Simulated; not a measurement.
# Speciation in dilute and buffered hydrofluoric acid, oxide etch rate and bath loading, step by step

A worked calculation. Computed by a small Python program that keeps every step. Command: `OMP_NUM_THREADS=1 python calculate.py 3120819 3120820 out.jsonl hfetch walk`. One thread of a shared host (Intel(R) Xeon(R) Processor @ 2.30GHz), about 0.01 s of CPU time with the checks. Intermediate numbers are printed to about 6 digits and carried at full precision; extremes and crossings named in words are read from the listed rows.

Concentrations stand for activities, NH4+ and Cl- are spectators, and water ionisation is neglected. H, F and HF2 denote the ions H+, F- and HF2-. The base temperature is 298 K.

Inputs (values chosen for the exercise, of the order of those for thermal oxide at room temperature):
```
quantity                            value            unit
HF added                             0.23           mol/L
NH4F added                              0           mol/L
HCl added                               0           mol/L
K1 = [H][F]/[HF]                 0.000703           mol/L
K2 = [HF2]/([HF][F])                 3.72           L/mol
K3 = [H2F2]/[HF]^2                      0           L/mol
rate constant of neutral HF k_a        18  nm L/(min mol)
rate constant of HF2 k_b               57  nm L/(min mol)
activation energy                     0.3              eV
temperature error                     1.8               K
oxide removed per wafer               4.5              nm
wafer diameter                         30              cm
bath volume                            20               L
wafers processed                      100               -
```

Constants: k_B = 8.617333262e-05 eV/K.

## One trial

Fluoride balance: [HF] + [F] + 2 [HF2] + 2 [H2F2] = HF added + NH4F added. Acid balance: [H] + [HF] + [HF2] + 2 [H2F2] = HF added + HCl added. For a trial [H], [HF] = [H][F]/K1, and the fluoride balance is a quadratic in [F]. Take pH = 3. The residual is the left side of the acid balance less the right.

[F] = 0.0721819 mol/L

[HF] = 0.102677 mol/L

[HF2] = 0.0275705 mol/L

[H2F2] = 0 mol/L

residual = -0.0987525 mol/L

The residual is negative, so the pH lies below 3.

## Bisection in pH

Ten halvings of the interval from -1 to 7; a positive residual moves the lower end up.

Steps:
```
step       low      high  trial pH  residual (mol/L)
1     -1.00000  7.000000   3.00000      -9.87525e-02
2     -1.00000  3.000000   1.00000       9.70803e-02
3      1.00000  3.000000   2.00000      -1.38426e-02
4      1.00000  2.000000   1.50000       2.28839e-02
5      1.50000  2.000000   1.75000       3.10624e-03
6      1.75000  2.000000   1.87500      -5.46271e-03
7      1.75000  1.875000   1.81250      -1.22939e-03
8      1.75000  1.812500   1.78125       9.21802e-04
9      1.78125  1.812500   1.79688      -1.57452e-04
10     1.78125  1.796875   1.78906       3.81200e-04
```

## Equilibrium

The root is refined to 1e-13 in pH = -log10 [H].

pH = 1.79459

[F] = 0.00906681 mol/L

[HF] = 0.206972 mol/L

[HF2] = 0.00698084 mol/L

[H2F2] = 0 mol/L

The largest share of the fluorine, 90 %, is in HF.

## Etch rate

Rate = k_a ([HF] + 2 [H2F2]) + k_b [HF2], an empirical two-term form. Time = oxide/rate; a temperature error changes the rate by exp((E_a/k_B)(1/298 - 1/(298 + error))) - 1.

etch rate = 4.12340 nm/min

share of HF2 in the rate = 9.65001 %

etch time = 65.4800 s

rate change from the temperature error = 7.26596 %

## Trading HF for NH4F at fixed fluoride

Total fluoride is held at HF + NH4F added, without HCl; x is the share added as HF.

Against x:
```
x          pH  [F] (mol/L)  [HF] (mol/L)  [HF2] (mol/L)  rate (nm/min)
0.05  4.67624     0.213441      0.006399      0.0050804        0.40476
0.15  4.09983     0.181697      0.020538      0.0138822        1.16097
0.30  3.63511     0.137914      0.045450      0.0233179        2.14723
0.40  3.38939     0.111547      0.064731      0.0268607        2.69622
0.50  3.15996     0.087598      0.086214      0.0280941        3.15321
0.60  2.93290     0.066146      0.109812      0.0270208        3.51680
0.75  2.57023     0.038781      0.148401      0.0214091        3.89153
0.90  2.13348     0.017894      0.187186      0.0124601        4.07957
1.00  1.79459     0.009067      0.206972      0.0069808        4.12340
```

[HF2] is largest at x = 0.5 and the rate at x = 1 among these rows; HF2 needs both HF and F.

## Bath loading

Loading: SiO2 + 6 HF -> 2 H + SiF6(2-) + 2 H2O. With y mol/L of oxide dissolved, 6 y of fluoride is bound and 4 y of acid is used up: the balances use fluoride - 6 y and acid - 4 y. y = wafers x area x thickness x 0.03745 mol/cm^3/volume, one face of each wafer.

oxide dissolved y = 0.0595617 mmol/L

pH after loading = 1.79335

rate after loading = 4.11686 nm/min

change of the rate = -0.158611 %

Checks made by the program: charge balance [H] + [NH4] = [F] + [HF2] + [Cl] (relative difference below 1e-10).
